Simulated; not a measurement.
Monte Carlo simulation of one carrier in a uniform electric field: one step, computed by a small program.

The force e F acts along +z. Flights end at the constant total rate Gamma; the part of Gamma that the real rates do not fill is self-scattering, which leaves k unchanged. One valley, no impurities and no intervalley scattering.

Question. Scattering event 2. Parabolic band: E = hbar^2 k^2/(2 m), speed v = hbar k/m, states per spin, volume and energy g(E) = m k/(2 pi^2 hbar^2). Masses are multiplied by m_0 and all formulas are in SI units. Phonon occupation N_q = 1/(exp(hbar w/(k_B T)) - 1). Acoustic deformation potential (elastic, equipartition, absorption and emission together): 1/tau = 2 pi k_B T D_A^2 g(E)/(hbar rho v_l^2). Polar optical, unscreened: W = e^2 w (1/eps_inf - 1/eps_s) m (1 + 2 alpha E') ln|(k + k')/(k - k')| / (4 pi eps_0 hbar^2 k), times N_q for absorption (E' = E + hbar w) and N_q + 1 for emission (E' = E - hbar w > 0), with alpha = 0 for a parabolic band; mean cosine of the angle <cos> = (k^2 + k'^2)/(2 k k') - 1/ln|(k + k')/(k - k')|. Choice: with cumulative rates in the order acoustic, absorption, emission, the process is the first whose sum exceeds r2 Gamma; if none, self-scattering. Final state: E' = E, E + hbar w or E - hbar w gives k'. Isotropic processes: cos(theta) = 1 - 2 r3 from the z axis, phi = 2 pi r4, k' (sin theta cos phi, sin theta sin phi, cos theta). Polar processes: cos(b) = [1 + xi - (1 + 2 xi)^r3]/xi, xi = 2 k k'/(k - k')^2, b from the old direction n; new direction cos b n + sin b (cos phi e1 + sin phi e2), e1 = (z x n)/|z x n|, e2 = n x e1. Use row 2 of the random numbers.

Inputs (values chosen for the exercise, modelled on ZnSe):

| quantity | value | unit |
|---|---|---|
| effective mass m | 0.157 | m_0 |
| static permittivity eps_s | 8.7 | - |
| high-frequency permittivity eps_inf | 5.9 | - |
| density rho | 5270 | kg/m^3 |
| sound velocity v_l | 4800 | m/s |
| acoustic deformation potential D_A | 7.6 | eV |
| optical phonon energy hbar w | 31.8 | meV |
| lattice temperature T | 500 | K |

Crystal: polar. Band: parabolic.

k at the end of the flight (1/nm): -0.1438903  -0.3967162  0.2545350

Random numbers (0.02 to 0.98, from up to 60 sets tried for early real events), one row a flight:
```
       r1      r2      r3      r4
1  0.0917  0.2178  0.8948  0.2840
2  0.7384  0.3674  0.3736  0.3399
3  0.9125  0.1213  0.1420  0.7995
4  0.5354  0.4671  0.5262  0.7173
5  0.1228  0.5574  0.0343  0.3378
6  0.2284  0.7245  0.2811  0.2067
7  0.8138  0.2517  0.6027  0.6987
```

Gamma = 91.35577 1e12/s

Constants: hbar = 1.054571817e-34 J s; m_0 = 9.1093837015e-31 kg; e = 1.602176634e-19 C; k_B = 1.380649e-23 J/K; hbar = 6.582119569e-16 eV s; eps_0 = 8.8541878128e-12 F/m; k_B = 8.617333262e-05 eV/K.

Give: cumulative rates; r2 Gamma; process chosen; k after event 2, the start of the next flight.

Answer.

cumulative rates (1e12/s): acoustic 1.613, absorption 34.027, emission 84.270

r2 Gamma = 33.564 1e12/s

Process chosen: absorption

k after event 2, the start of the next flight (1/nm): -0.25526  -0.28463  0.47723

The run behind this took 3.1 s (wall time) on one thread of Intel Xeon at 2.3 GHz. The host was shared, so the time is rough.
